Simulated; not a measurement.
p-channel MOS with a buried SiGe layer: buried and surface channels: one step of the calculation.

Gate, insulator, undoped silicon cap (tc), undoped SiGe layer (tw), n-type body with full ionisation. One permittivity for all semiconductor layers. u is the upward band bending at the top of the SiGe layer, where the buried holes p2 sit as a sheet; the surface holes p1 sit at the insulator. Each sheet is one two-dimensional band: p = D Vt ln(1 + exp(eta)), D = m m0 q/(pi hbar^2). E0 = Eg - Vt ln(Nc/Nd) is the height of the Fermi level above the valence edge in the neutral body. Cox = eps0 eox/tox.

Task. New u. Depletion below the SiGe: u - Vt = q Nd W^2/(2 eps0 eps_r) + q Nd W tw/(eps0 eps_r); N_dep = Nd W; eta2 = (u + kv x - Eq - E0)/Vt; us = u + q (N_dep + p2) tc/(eps0 eps_r); eta1 = (us - Eq - E0)/Vt; Vg = Vfb - us - q (N_dep + p1 + p2)/Cox. Newton step u(new) = u - (Vg(u) - Vg)/s, s = dVg/du by central differences over 1e-6 V.

Inputs (values chosen for the exercise); band and dielectric values close to those of silicon:
- T = 250 K (temperature)
- Eg = 1.13 eV (band gap)
- eps_r = 11.8 (relative permittivity)
- Nc = 2.09e19 cm^-3 (conduction-band density of states at T)
- eox = 25.3 (relative permittivity of the gate insulator (close to zirconium oxide))
- tox = 4.5 nm (insulator thickness)
- Nd = 1.6e17 cm^-3 (donor density of the body below the channel)
- Vfb = 0.67 V (flat-band voltage)
- x = 0.41 (germanium fraction of the buried layer)
- kv = 0.76 eV (valence-band offset per unit of x)
- tc = 2.1 nm (silicon cap thickness)
- tw = 11.1 nm (thickness of the SiGe layer)
- m1 = 0.56 m0 (density-of-states mass of holes at the surface)
- m2 = 0.37 m0 (density-of-states mass of holes in the SiGe)
- Eq = 0.06 eV (quantisation energy, taken equal in both channels)
- Vg = -0.68 V (gate voltage)

Constants: q = 1.602176634e-19 C, kB = 1.380649e-23 J/K, hbar = 1.054571817e-34 J s, m0 = 9.1093837015e-31 kg, Vt = kB T/q, eps0 = 8.8541878128e-14 F/cm where lengths are in cm. Results are converted to the units shown.

u after iteration 2 = 0.81369096 V

Wanted: W; N_dep; p2; us; p1; Vg(u); s; u after iteration 3.

Result.

W = 70.02 nm
N_dep = 1.120e12 cm^-2
p2 = 6.700e12 cm^-2
us = 1.066 V
p1 = 1.712e12 cm^-2
Vg(u) = -0.7023 V
s = -21.25
u after iteration 3 = 0.8126 V

Range of the model: Fixed quantisation energies and sheet charges are rough: real levels rise with the field, and thin caps let the two channels merge.

Computed by a small program: `OMP_NUM_THREADS=1 python calculate.py 2042006 2042007 out.jsonl`, one thread of a shared Intel Xeon 2.30GHz, about 0.02 s for the whole run.
